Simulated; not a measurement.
Inside a calculation. Model: scattering rates of a carrier in a spherical band by Fermi's golden rule. Computed by a small Python program that keeps every step. Command: `OMP_NUM_THREADS=1 python calculate.py 3019605 3019606 out.jsonl scatter walk`. One thread of a shared host (Intel(R) Xeon(R) Processor @ 2.30GHz), about 0.01 s of CPU time with the checks. Intermediate numbers are printed to about 7 digits and carried at full precision; extremes and crossings named in words are read from the listed rows.

For isotropic or elastic processes the rate listed is the momentum relaxation rate; for polar optical scattering the out-scattering rate W and the momentum rate W (1 - (k'/k) <cos>) differ. Transfer to upper valleys is left out, so total rates above their minima (about 0.3 eV in GaAs) are too low.

Inputs (values chosen for the exercise, modelled on Ga2O3):

| quantity | value | unit |
|---|---|---|
| effective mass m | 0.275 | m_0 |
| non-parabolicity alpha | 0.16 | 1/eV |
| static permittivity eps_s | 10.2 | - |
| high-frequency permittivity eps_inf | 3.6 | - |
| density rho | 5880 | kg/m^3 |
| sound velocity v_l | 6960 | m/s |
| acoustic deformation potential D_A | 7.2 | eV |
| optical phonon energy hbar w | 44.6 | meV |
| ionised impurity density N_I | 1.9e+15 | 1/cm^3 |
| temperature T | 250 | K |
| carrier energy E | 8.5 | meV |

Crystal: polar. Band: Kane. Impurity formula: Brooks-Herring. Further scattering: none.

Constants: m_0 = 9.1093837015e-31 kg; e = 1.602176634e-19 C; hbar = 1.054571817e-34 J s; k_B = 8.617333262e-05 eV/K; eps_0 = 8.8541878128e-12 F/m; k_B = 1.380649e-23 J/K; hbar = 6.582119569e-16 eV s.

## The band at energy E

Kane band: hbar^2 k^2/(2 m) = E (1 + alpha E), speed v = hbar k/(m (1 + 2 alpha E)), states per spin, volume and energy g(E) = m k (1 + 2 alpha E)/(2 pi^2 hbar^2); overlap factors are set to 1. Masses are multiplied by m_0 and all formulas are in SI units.

wave number k = 0.2478617 1/nm

speed v = 104060.1 m/s

g(E) = 4.544009e+19 1/(eV cm^3)

Non-parabolicity raises g(E) by a factor 1.003 and changes the speed by a factor 0.998 against a parabolic band at the same E.

## Phonon occupation and screening length

Phonon occupation N_q = 1/(exp(hbar w/(k_B T)) - 1). Debye screening by free carriers of density N_I: L_s = sqrt(eps_s eps_0 k_B T/(e^2 N_I)).

N_q = 0.1443674

screening length L_s = 79.94640 nm

Above the threshold emission is favoured over absorption by (N_q + 1)/N_q = exp(hbar w/k_B T) = 7.93, apart from the density of final states.

## Acoustic phonons

Acoustic deformation potential (elastic, equipartition, absorption and emission together): 1/tau = 2 pi k_B T D_A^2 g(E)/(hbar rho v_l^2).

acoustic rate = 2.724870e+11 1/s

## Polar optical phonons

Polar optical, unscreened: W = e^2 w (1/eps_inf - 1/eps_s) m (1 + 2 alpha E') ln|(k + k')/(k - k')| / (4 pi eps_0 hbar^2 k), times N_q for absorption (E' = E + hbar w) and N_q + 1 for emission (E' = E - hbar w > 0), with alpha = 0 for a parabolic band; mean cosine of the angle <cos> = (k^2 + k'^2)/(2 k k') - 1/ln|(k + k')/(k - k')|. Momentum rate of a polar process: W (1 - (k'/k) <cos>).

Polar optical processes at E:

| process | W (1/s) | <cos> | momentum rate (1/s) |
|---|---|---|---|
| optical absorption | 3.164736e+13 | 0.2688622 | 1.030478e+13 |
| optical emission | 0 | 0.0000000 | 0 |

E lies below hbar w, so emission is forbidden. The 1/q^2 coupling favours forward scattering: for absorption <cos> = 0.27 and the momentum rate is 0.33 times W.

## Ionised impurities

Singly charged impurities, momentum relaxation: 1/tau = N_I e^4 m (1 + 2 alpha E) Phi/(8 pi (eps_s eps_0)^2 hbar^3 k^3), with alpha = 0 for a parabolic band. Brooks-Herring: Phi = ln(1 + b) - b/(1 + b), b = 4 k^2 L_s^2.

b = 1570.640

ionised-impurity rate = 5.463791e+11 1/s

Caution: k times the effective Bohr radius is below 1, so the Born approximation behind the Brooks-Herring rate is rough.

## All rates at E

Rates add: 1/tau_m is the sum, and the mean free path is v tau_m.

Momentum relaxation rates:

| process | rate (1/s) | share (%) |
|---|---|---|
| acoustic | 2.724870e+11 | 2.449620 |
| optical absorption | 1.030478e+13 | 92.63851 |
| optical emission | 0 | 0 |
| ionised impurity | 5.463791e+11 | 4.911871 |

momentum relaxation time tau_m = 89.89860 fs

mean free path = 9.354858 nm

The largest rate is optical absorption (93 %), then ionised impurity (5 %). Caution: hbar/tau is more than half the carrier energy, so the golden rule and a sharp energy lose their meaning.

## Rates against energy

The formulas are those given above.

Momentum relaxation rates (1e12/s) and the total time:

| E (meV) | acoustic | optical absorption | optical emission | ionised impurity | tau_m (fs) |
|---|---|---|---|---|---|
| 4.5 | 0.197947 | 10.54866 | 0.0000 | 1.276292e+00 | 83.1746 |
| 11.0 | 0.310289 | 10.16252 | 0.0000 | 3.862637e-01 | 92.0889 |
| 22.0 | 0.440740 | 9.61242 | 0.0000 | 1.510244e-01 | 97.9990 |
| 40.0 | 0.598550 | 8.90637 | 0.0000 | 6.675346e-02 | 104.4749 |
| 49.0 | 0.664832 | 8.61696 | 70.3534 | 5.054084e-02 | 12.5493 |
| 67.0 | 0.782938 | 8.12751 | 105.8914 | 3.288437e-02 | 8.7082 |
| 98.0 | 0.958436 | 7.47782 | 101.4518 | 1.948337e-02 | 9.0986 |
| 160.0 | 1.254284 | 6.59634 | 82.7428 | 9.913171e-03 | 11.0371 |
| 270.0 | 1.698310 | 5.67255 | 63.8361 | 4.819951e-03 | 14.0426 |
| 450.0 | 2.340406 | 4.85588 | 49.7419 | 2.388047e-03 | 17.5622 |

The largest rate is optical absorption from 4.50 to 40.0, optical emission from 49.0 to 450 meV. Crossing hbar w = 44.6 meV opens emission: tau_m goes from 104 to 12.5 fs between the two rows around it. The impurity rate goes between the last rows as E^-1.37; the acoustic rate follows g(E) and grows by a factor 11.8 over the table (10.0 for a parabolic band). At 4.5, 11, 49, 67, 98 meV hbar/tau exceeds E/2, so the golden rule loses its meaning there.

Checks made by the program: mean cosine against numerical integration over the angle (relative difference below 1e-10); Brooks-Herring rate against the angular integral of the screened Coulomb matrix element (relative difference below 1e-10).
